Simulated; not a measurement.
Inside a calculation. Model: mobility limited by charged threading dislocations. Computed by a small Python program that keeps every step. Command: `OMP_NUM_THREADS=1 python calculate.py 3006105 3006106 out.jsonl disl walk`. One thread of a shared host (Intel(R) Xeon(R) Processor @ 2.30GHz), about 0.01 s of CPU time with the checks. Intermediate numbers are printed to about 6 digits and carried at full precision; extremes and crossings named in words are read from the listed rows.

Parallel lines trap electrons, one site every c, and the current flows across them. Donors are taken as fully ionised and statistics as non-degenerate; SI units, mass times m_0.

Inputs (values chosen for the exercise, modelled on AlN):

| quantity | value | unit |
|---|---|---|
| effective mass m | 0.33 | m_0 |
| permittivity eps | 8.5 | - |
| site spacing c along the line | 4.98 | angstrom |
| largest filling f_0 | 1 | - |
| acceptor level E_t below the band edge | 0.8 | eV |
| dislocation density N_dis | 2.3e+09 | 1/cm^2 |
| donor density N | 8.3e+16 | 1/cm^3 |
| lattice mobility at 300 K | 450 | cm^2/(V s) |
| temperature T | 200 | K |

Band: parabolic. Filling of the line: given.

Constants: eps_0 = 8.8541878128e-12 F/m; k_B = 1.380649e-23 J/K; e = 1.602176634e-19 C; hbar = 1.054571817e-34 J s; m_0 = 9.1093837015e-31 kg.

## Line charge and screening

The filling is f = f_0; Read radius R = sqrt(f/(pi c N)). Free electrons n = N - f N_dis/c; screening length lambda = sqrt(eps eps_0 k_B T/(e^2 n)).

filling f = 1

Read radius R = 87.7549 nm

free electrons n = 3.68153e+16 1/cm^3

screening length lambda = 14.8291 nm

share of electrons trapped = 55.6443 %

The depleted cylinders cover 56 % of the area; the mean distance between lines is 209 nm. Caution: the potential of a line filled this far exceeds the acceptor depth E_t = 0.8 eV, so its own charge would keep f lower. Caution: the cylinders begin to overlap, so barriers and percolation replace independent scattering. Caution: the Read radius sqrt(f/(pi c N)) exceeds three screening lengths: the line potential is not weak, and the Born approximation overstates the scattering, possibly several times.

## Dislocation scattering

tau(k) = hbar^3 (eps eps_0)^2 c^2 (1 + 4 lambda^2 k^2)^(3/2)/(N_dis m e^4 f^2 lambda^4), k the wave number across the lines; mu_dis = (e/m) int x tau exp(-x) dx with x = hbar^2 k^2/(2 m k_B T), 160 Gauss-Legendre points in sqrt(x) from 0 to sqrt(32). Closed form for lambda k >> 1: mu = 30 sqrt(2 pi) (eps eps_0)^2 c^2 (k_B T)^(3/2)/(N_dis e^3 f^2 lambda sqrt(m)).

tau at x = 1 = 11.3804 fs

dislocation mobility = 200.208 cm^2/(V s)

closed form = 199.296 cm^2/(V s)

The closed form is 99.5 % of the integral.

## Total mobility

Other processes: Brooks-Herring mobility of a classical gas, mu_I = 128 sqrt(2 pi) (eps eps_0)^2 (k_B T)^(3/2)/(N e^3 sqrt(m) [ln(1 + b) - b/(1 + b)]), b = 24 m k_B T lambda^2/hbar^2; lattice mobility times (T/300 K)^(-2); Matthiessen's rule.

impurity mobility = 2828.52 cm^2/(V s)

lattice mobility = 1012.5 cm^2/(V s)

total mobility = 157.828 cm^2/(V s)

resistivity = 1.07418 ohm cm

Dislocations hold 79 % of 1/mu, impurities 6 % and the lattice 16 %. Dislocation and lattice-plus-impurity scattering would be equal at N_dis = 6.2e8 per cm^2 if n and f stayed as they are.

Checks made by the program: relaxation time against the angular integral of the screened line potential (relative difference below 1e-10).
